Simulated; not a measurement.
# Leakage through a gate insulator: direct, Fowler-Nordheim, trap-assisted and Poole-Frenkel currents, step by step

A worked calculation. Computed by a small Python program that keeps every step. Command: `OMP_NUM_THREADS=1 python calculate.py 3002471 3002472 out.jsonl oxideleak walk`. One thread of a shared host (Intel(R) Xeon(R) Processor @ 2.30GHz), about 0.01 s of CPU time with the checks. Intermediate numbers are printed to about 7 digits and carried at full precision; extremes and crossings named in words are read from the listed rows.

Electrons enter from the cathode Fermi level at x = 0; the conduction band of the insulator lies phi_b - e F x above it, F = V/t. WKB exponents use a parabolic band with mass m.

Inputs (values chosen for the exercise, with an insulator like Al2O3): thickness t = 2.2 nm; barrier phi_b = 2.11 eV; tunnelling mass m = 0.32 m_0; static constant eps_ox = 8.66; optical constant eps_opt = 3.04; voltage across the insulator V = 0.82 V; trap depth phi_t = 1.2 eV; trap density N_t = 2.1e+18 cm^-3; attempt rate nu_0 = 2e+13 1/s; activation of capture E_a = 0.24 eV; temperature T = 350 K.

Constants: hbar^2/(2 m_0) = 3.80998212 eV angstrom^2; e = 1.602176634e-19 C; hbar = 1.054571817e-34 J s; k_B = 8.617333262e-05 eV/K; eps_0 = 8.8541878128e-12 F/m.

## Field and tunnelling without traps

For a level a distance phi(x) below the band, the WKB exponent is 2 int kappa dx with kappa = sqrt(m phi/(hbar^2/2m_0)); for a linear barrier from phi_1 down to phi_2 = max(phi_1 - e F d, 0) it is G = (4/3) sqrt(m/(hbar^2/2m_0)) (phi_1^(3/2) - phi_2^(3/2))/(e F). J_tun = e^3 F^2/(16 pi^2 hbar m phi_b) x exp(-G) / [1 - sqrt(phi_2/phi_b)]^2 with the free-electron mass in the cathode (m in m_0), phi_2 = max(phi_b - e V, 0): direct tunnelling for e V < phi_b, Fowler-Nordheim above. Image forces, back-flow and the limit on supply are left out, so J_tun is overstated below about 0.5 V. Equivalent oxide thickness = 3.9 t/eps_ox.

field F = 3.727273 MV/cm

equivalent oxide thickness = 0.9907621 nm

WKB exponent G = 16.58537

tunnelling current J_tun = 41.78763 A/cm^2

The barrier is a trapezoid: direct tunnelling.

## One trap at several depths

A trap at depth x lies phi_t below the band. Capture: tunnel at the cathode Fermi level from 0 to x (G_in from phi_1 = phi_b), rate nu_0 exp(-G_in - E_c/k_B T) with E_c = E_a + max(phi_b - phi_t - e F x, 0), the last term being the height of the trap above the cathode Fermi level. Emission: tunnel from the trap level to the anode (G_out from phi_1 = phi_t over t - x), rate nu_0 exp(-G_out - E_a/k_B T). Re-emission to the cathode follows from detailed balance, rate_back = rate_in exp(dE/k_B T) with dE = phi_b - phi_t - e F x. Each trap passes R = rate_in rate_out/(rate_in + rate_back + rate_out) electrons per second; filling from the anode is left out. Depths: t times 0.08, 0.2, 0.32, 0.44, 0.56, 0.68, 0.8 and 0.92, rounded to 0.01 nm.

Rates:
```
x (nm)      G_in     G_out  E_c (eV)  rate in (1/s)  rate back (1/s)  rate out (1/s)       R (1/s)
0.18     1.50339  10.52879  1.082909   1.134776e-03     1.556922e+09    1.873214e+05  1.365144e-07
0.44     3.63162   9.46835  0.986000   3.357853e-03     1.853484e+08    5.409158e+05  9.770951e-06
0.70     5.70750   8.30871  0.889091   1.047009e-02     2.325134e+07    1.724864e+06  7.230673e-04
0.97     7.80635   7.00788  0.788455   3.610201e-02     2.850554e+06    6.334315e+06  2.489764e-02
1.23     9.77118   5.66863  0.691545   1.257891e-01     3.995869e+05    2.417294e+07  1.237435e-01
1.50    11.75141   4.19345  0.590909   4.883590e-01     5.515790e+04    1.056796e+08  4.881043e-01
1.76    13.59855   2.69600  0.494000   1.914115e+00     8.697753e+03    4.724163e+08  1.914080e+00
2.02    15.38511   1.12677  0.397091   7.970839e+00     1.457181e+03    2.268989e+09  7.970834e+00
```

The most effective of these traps sits at 2.02 nm, 92 % of the way; where rate back exceeds rate out, re-emission drains the trap, and elsewhere the slower forward step limits R.

## Trap-assisted current

J_TAT = e N_t int_0^t R dx by the midpoint rule on 400 intervals; the most effective depth is the midpoint with the largest R, rounded to 0.01 nm.

trap-assisted current J_TAT = 1.330110e-07 A/cm^2

most effective depth = 2.2 nm

## Poole-Frenkel bound

Poole-Frenkel emission over the lowered barrier of a charged trap: lowering sqrt(e F/(pi eps_opt eps_0)); J_PF = e N_t^(2/3) nu_0 exp(-(phi_t - lowering)/k_B T), one sheet of traps emitting with supply unlimited (an upper bound).

barrier lowering = 0.8403587 eV

Poole-Frenkel bound J_PF = 34.82941 A/cm^2

Caution: the film is too thin for the Poole-Frenkel picture (the lowering is a large part of the whole drop, or the traps are further apart than the film is thick), so J_PF is only nominal.

## Total without and with traps

J = J_tun + J_TAT (the Poole-Frenkel bound is not added); the ratio J/J_tun is the excess that stress-made traps add.

total current J = 41.78763 A/cm^2

J/J_tun = 1.000000

## Against voltage

The formulas are those given above.

Currents:
```
V (V)  F (MV/cm)  J_tun (A/cm^2)  J_TAT (A/cm^2)  best depth (nm)
0.26     1.18182    1.273426e+01    8.409307e-14             0.99
0.53     2.40909    2.228197e+01    2.313425e-11             2.20
0.80     3.63636    3.997318e+01    6.949947e-08             2.20
1.07     4.86364    7.383069e+01    5.233191e-05             1.87
1.34     6.09091    1.411587e+02    8.288581e-04             1.49
1.61     7.31818    2.812262e+02    4.977328e-03             1.25
1.88     8.54545    5.856336e+02    1.723680e-02             1.06
2.15     9.77273    1.189569e+03    4.318134e-02             0.93
2.42    11.00000    5.825759e+03    9.144173e-02             0.83
```

Tunnelling without traps rules in every row. Over the range J_tun grows by 2.7 decades and J_TAT by 12.0. The highest rows may lie beyond breakdown. Below about 0.5 V the formula for J_tun, which has no back-flow, overstates the current.

## Against thickness at fixed field

The formulas are those given above.

Currents:
```
t (nm)     V (V)  J_tun (A/cm^2)  J_TAT (A/cm^2)
1.2     0.447273    1.795588e+05    7.342253e-10
1.6     0.596364    5.206756e+03    5.375845e-09
2.2     0.820000    4.178763e+01    1.330110e-07
3.0     1.118182    1.425329e-01    1.011925e-06
4.0     1.490909    3.736225e-04    1.025029e-06
5.5     2.050000    8.475700e-07    9.924371e-07
7.5     2.795455    5.030287e-07    9.904188e-07
10.0    3.727273    5.030287e-07    9.910569e-07
```

Between the first rows J_tun falls by 3.84 decades per nm. From t = phi_b/(e F) = 5.66 nm it stops changing, since a triangular barrier does not feel the thickness. J_TAT overtakes J_tun between 4 and 5.5 nm. Below about 0.5 V the formula for J_tun, which has no back-flow, overstates the current.

Checks made by the program: the WKB exponent by quadrature (relative difference below 1e-10); the integral with twice the points (relative difference 3e-05).
